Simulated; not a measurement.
# From one set of inputs to another, one input at a time

Model: sublimation growth of silicon carbide: vapour species, transport through an inert gas, growth rate and heat balance. Computed by a small Python program. Command: `OMP_NUM_THREADS=1 python calculate.py 3120980 3120981 out.jsonl pvt ladder`. One thread of a shared host (Intel(R) Xeon(R) Processor @ 2.30GHz), about 0.01 s of CPU time with the checks.

One-dimensional transport from source to seed; both surfaces are in equilibrium with SiC and carbon. Silicon is in excess in the vapour, so the carbon flux sets the growth. Molar volume of SiC 12.47 cm^3/mol; masses 28.09, 68.18 and 52.11 g/mol for Si, Si2C and SiC2.

The inputs printed are set A. Inputs not listed in the table keep their values of set A, so the rows need not describe a real material.

Inputs (values chosen for the exercise, of the order of those over SiC in contact with graphite):

| quantity | value | unit |
|---|---|---|
| A(Si) | 12.8 | - |
| B(Si) | 27480 | K |
| A(Si2C) | 14.87 | - |
| B(Si2C) | 34200 | K |
| A(SiC2) | 15.08 | - |
| B(SiC2) | 34080 | K |
| seed temperature T | 2430 | K |
| source less seed temperature | 80 | K |
| gap L | 5.9 | cm |
| inert gas pressure p | 190 | Pa |
| diffusivity at 273 K and 1e5 Pa | 0.12 | cm^2/s |
| temperature exponent of D | 1.69 | - |
| sticking coefficient alpha | 1 | - |
| thermal conductivity of the crystal | 0.17 | W/(cm K) |
| heat released per mole of SiC | 610 | kJ/mol |
| boule length | 0.85 | cm |

Constants: k_B = 1.380649e-23 J/K; u = 1.6605390666e-27 kg; N_A = 6.02214076e+23 1/mol.

Method:
- log10(p_i/Pa) = A_i - B_i/T.
- Si/C = (p_Si + 2 p_Si2C + p_SiC2)/(p_Si2C + 2 p_SiC2); the carbon carried is p_Si2C + 2 p_SiC2.
- D = D0 (T_m/273)^n (1e5/p) at the mean temperature T_m. Flux of species i: J_i = (p_source - p_seed)/(R_d + R_i), R_d = k_B T_m L/D, R_i = 2 sqrt(2 pi m_i k_B T_m)/alpha for the two surfaces. Growth rate = (J_Si2C + 2 J_SiC2) V_m/N_A.
- Excess silicon = (J_Si + 2 J_Si2C + J_SiC2)/(J_Si2C + 2 J_SiC2) - 1.
- The heat of growth q = rate x heat/V_m must flow back through the boule and raises its face by q h/k. With the back of the boule held at T, the face sits at T + x where x = q(T + x, dT - x) h/k; other heat flows are left out.

Each row keeps all changes above it:

| input moved | from | to | growth rate (mm/h) | rate with self-heating (mm/h) | Si/C in the vapour at the seed |
|---|---|---|---|---|---|
| set A | - | - | 0.48716 | 0.47550 | 1.8939 |
| thermal conductivity of the crystal (W/(cm K)) | 0.17 | 0.27 | 0.48716 | 0.47981 | 1.8939 |
| gap L (cm) | 5.9 | 3.3 | 0.84750 | 0.82528 | 1.8939 |
| diffusivity at 273 K and 1e5 Pa (cm^2/s) | 0.12 | 0.084 | 0.60434 | 0.59303 | 1.8939 |
| sticking coefficient alpha | 1 | 0.53 | 0.58184 | 0.57134 | 1.8939 |
| seed temperature T (K) | 2430 | 2390 | 0.35363 | 0.34983 | 2.0119 |
| source less seed temperature (K) | 80 | 20 | 0.05796 | 0.05733 | 2.0119 |
| boule length (cm) | 0.85 | 3.8 | 0.05796 | 0.05526 | 2.0119 |

Which inputs carry the difference?

Growth rate goes from 0.487 to 0.0580, a factor 0.119 in all. The largest single move comes from source less seed temperature (a factor 0.164), and gap L works against it (a factor 1.74). Rate with self-heating goes from 0.476 to 0.0553, a factor 0.116 in all. The largest single move comes from source less seed temperature (a factor 0.164), and gap L works against it (a factor 1.72). Si/C in the vapour at the seed goes from 1.89 to 2.01, a factor 1.06 in all. The largest single move comes from seed temperature T (a factor 1.06). The single moves hold for this order of the switches; the total does not depend on the order.

Caution (rows set A, thermal conductivity of the crystal, gap L, diffusivity at 273 K and 1e5 Pa, sticking coefficient alpha, seed temperature T): the vapour is not dilute in the inert gas, so convective (Stefan) flow, left out here, raises the flux.

Extremes, crossings and ranges named in words are read from the listed rows.
